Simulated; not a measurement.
p-n heterojunction, non-linear Poisson equation by Newton steps, Boltzmann statistics: two steps of the calculation.

One dimension, material 1 (p-type) at x < 0 and material 2 (n-type) at x > 0. Band edges: Ec = -psi in material 1 and -psi + dEc in material 2, Ev = Ec - Eg. Flat quasi-Fermi levels: 0 for holes, +V for electrons. n = Nc F((EFn - Ec)/Vt), p = Nv F((Ev - EFp)/Vt), with F(eta) = exp(eta) (Boltzmann statistics); full ionisation, no interface charge, classical densities; the doping types are chosen for the exercise.

Parameters, values chosen for the exercise; band and dielectric values close to those of GaAs and AlGaAs: temperature T = 250 K; band gap of material 1 Eg1 = 1.39 eV; relative permittivity of material 1 er1 = 12.8; conduction-band density of states of material 1 Nc1 = 3.36e17 cm^-3; valence-band density of states of material 1 Nv1 = 6.91e18 cm^-3; band gap of material 2 Eg2 = 1.79 eV; relative permittivity of material 2 er2 = 11.9; conduction-band density of states of material 2 Nc2 = 5.39e17 cm^-3; valence-band density of states of material 2 Nv2 = 8.37e18 cm^-3; conduction-band offset Ec2 - Ec1 dEc = 0.25 eV; acceptor density of material 1 N1 = 4.6e16 cm^-3; donor density of material 2 N2 = 1.2e16 cm^-3; bias of side 1 against side 2 V = 0.43 V.

Constants: q = 1.602176634e-19 C, kB = 1.380649e-23 J/K, Vt = kB T/q, eps0 = 8.8541878128e-14 F/cm where lengths are in cm. Results are converted to the units shown.

Task 1. Offsets and end potentials. dEv = Ev1 - Ev2 = Eg2 - Eg1 - dEc. Neutrality of the majority carriers far from the junction: Nv1 F((-psi_L - Eg1)/Vt) = N1 and Nc2 F((V + psi_R - dEc)/Vt) = N2. Total bending psi_R - psi_L.

Find: dEv; psi_L; psi_R; psi_R - psi_L.

Result 1.

dEv = 0.1500 eV
psi_L = -1.282 V
psi_R = -0.2620 V
psi_R - psi_L = 1.020 V

The alignment is straddling (type I): dEc and dEv have the same sign.

Task 2. Check against the first integral. Exact first integral: on each side D^2/(2 eps0 er) = G, G = q [Vt (nI_j - nI_b) + Vt (pI_j - pI_b) - C (psi_j - psi_b)], with C = -N1 or +N2, b the neutral end of that side, and nI, pI the densities themselves. D is continuous, so er1 G1(psi_j) = er2 G2(psi_j) fixes psi_j. Ends from Nv1 F((-psi_L - Eg1)/Vt) = N1 and Nc2 F((V + psi_R - dEc)/Vt) = N2. D is counted positive when psi rises towards material 2.

Give: psi_j; D; psi_j - psi_L; psi_R - psi_j; Ec1 - EFn at the interface; Ec2 - EFn at the interface.

Result 2.

psi_j = -1.0698 V
D = 56.441 nC/cm^2
psi_j - psi_L = 0.21224 V
psi_R - psi_j = 0.80782 V
Ec1 - EFn at the interface = 0.63979 eV
Ec2 - EFn at the interface = 0.88979 eV

Material 2 takes 79.2 % of the bending.

A small program, `OMP_NUM_THREADS=1 python calculate.py 2040043 2040044 out.jsonl`; Intel Xeon 2.30GHz, shared host, one thread, about 0.04 s.
